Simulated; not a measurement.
Worked calculation: crystal pulling from the melt: segregation, interface stability, heat balance and point-defect regime. Computed by a small Python program that keeps every step. Command: `OMP_NUM_THREADS=1 python calculate.py 3007225 3007226 out.jsonl pull walk`. One thread of a shared host (Intel(R) Xeon(R) Processor @ 2.30GHz), about 0.01 s of CPU time with the checks. Intermediate numbers are printed to about 6 digits and carried at full precision; extremes and crossings named in words are read from the listed rows.

A dilute solute; steady pulling with a flat interface unless it is found unstable.

Inputs (values chosen for the exercise, modelled on aluminium in silicon): equilibrium coefficient k0 = 0.002; initial melt concentration C0 = 1.3e+17 1/cm^3; diffusivity in the melt D = 0.00013 cm^2/s; kinematic viscosity nu = 0.0038 cm^2/s; crystal rotation = 15 rpm; pull rate V = 1.6 mm/min; gradient in the melt G_L = 18 K/cm; solid conductivity k_S = 21.9 W/(m K); melt conductivity k_L = 59 W/(m K); latent heat per volume L = 4170 J/cm^3; melting point T_m = 1685 K; interface energy gamma = 0.36 J/m^2; frozen fraction g = 0.63; critical ratio xi_c = 0.13 mm^2/(min K).

Loss from the melt surface: none.

Constants: k_B = 1.380649e-23 J/K.

## Boundary layer and effective coefficient

delta = 1.61 D^(1/3) nu^(1/6) omega^(-1/2), omega = 2 pi rpm/60; k_eff = k0/[k0 + (1 - k0) exp(-V delta/D)] (Burton, Prim and Slichter); the melt at the interface is enriched by k_eff/k0.

boundary layer delta = 257.066 micrometre

V delta/D = 0.527314

k_eff = 0.00338405

enrichment at the interface = 1.69203

k_eff has moved 0.1 % of the way from k0 to 1. A 10 % ripple of V gives striations of 5.26 % in C_s, since d ln k_eff/d ln V = (1 - k_eff) V delta/D.

## Concentration at the frozen fraction g

Axial profile: C_s = k_eff C0 (1 - g)^(k_eff - 1); bulk melt C_L = C_s/k_eff. Usable fraction: the g at which C_s has changed by 30 % from its first value (0.99 at most).

C_s = 1.18500e+15 1/cm^3

C_L = 3.50171e+17 1/cm^3

usable fraction = 0.231454

C_s rises along the crystal.

## Heat balance and the ratio V/G

k_S G_S = k_L G_L + L V; the largest rate for this G_S, with G_L = 0, is k_S G_S/L. Voronkov: the crystal grows vacancy-rich if V/G_S > xi_c and interstitial-rich if below; at fixed G_L the neutral rate solves V = xi_c G_S(V).

gradient in the solid G_S = 99.2694 K/cm

largest rate = 3.12806 mm/min

V/G_S = 0.161178 mm^2/(min K)

neutral pull rate = 1.07314 mm/min

V/G_S is 1.24 xi_c: vacancies survive and can cluster into voids. Latent heat makes up 51 % of the flux.

## Constitutional supercooling

Liquidus slope per concentration (van 't Hoff): |m| = k_B T_m^2 (1 - k0)/L. Solute gradient at the interface: G_C = (V/D) C_s (1 - k0)/k0. Constitutional supercooling sets in when |m| G_C > G_L. Critical C_s from the equality.

|m| = 9.38161e-21 K cm^3

|m| G_C = 0.113794 K/cm

critical C_s = 1.87443e+17 1/cm^3

ratio |m| G_C/G_L = 0.00632191

The interface is stable by this test, with a margin of 160.

## Morphological stability

Liquidus slope per concentration (van 't Hoff): |m| = k_B T_m^2 (1 - k0)/L. Solute gradient at the interface: G_C = (V/D) C_s (1 - k0)/k0. Constitutional supercooling sets in when |m| G_C > G_L. Mullins-Sekerka for a thick solute layer: a ripple of wave number w grows if S(w) = -Gam w^2 - G* + |m| G_C (w* - V/D)/(w* - (1 - k0) V/D) > 0, Gam = gamma T_m/L, G* = (k_S G_S + k_L G_L)/(k_S + k_L), w* = V/(2D) + sqrt((V/(2D))^2 + w^2). The critical C_s is that at which the maximum of S over w is zero.

critical C_s, Mullins-Sekerka = 4.17323e+17 1/cm^3

wavelength at onset = 1418.41 micrometre

ratio to the constitutional value = 2.22640

The full theory allows 2.23 times more solute: the weighted gradient G* replaces G_L, and capillarity and lateral diffusion help. At g the interface is stable. Caution: the onset wavelength exceeds the stirred boundary layer, so flow cuts off the solute field assumed in this theory.

## Along the crystal

Axial profile: C_s = k_eff C0 (1 - g)^(k_eff - 1); bulk melt C_L = C_s/k_eff.

Axial profile:
```
g     C_s (1/cm^3)  C_s/C_s(0)  the same for k0, no loss  C_s over constitutional limit  C_s over Mullins-Sekerka limit
0.00   4.39927e+14      1.0000                    1.0000                      0.0023470                       0.0010542
0.20   5.49493e+14      1.2491                    1.2494                      0.0029315                       0.0013167
0.40   7.31945e+14      1.6638                    1.6650                      0.0039049                       0.0017539
0.60   1.09641e+15      2.4923                    2.4954                      0.0058493                       0.0026273
0.75   1.75147e+15      3.9813                    3.9889                      0.0093440                       0.0041969
0.85   2.91408e+15      6.6240                    6.6414                      0.0155465                       0.0069828
0.92   5.45228e+15     12.3936                   12.4370                      0.0290877                       0.0130649
0.97   1.44912e+16     32.9401                   33.1004                      0.0773102                       0.0347243
```

C_s changes by a factor 32.9 up to g = 0.97, against 33.1 for k0 without loss. Neither limit is reached.

Checks made by the program: the striation formula against a difference (relative difference below 1e-10).
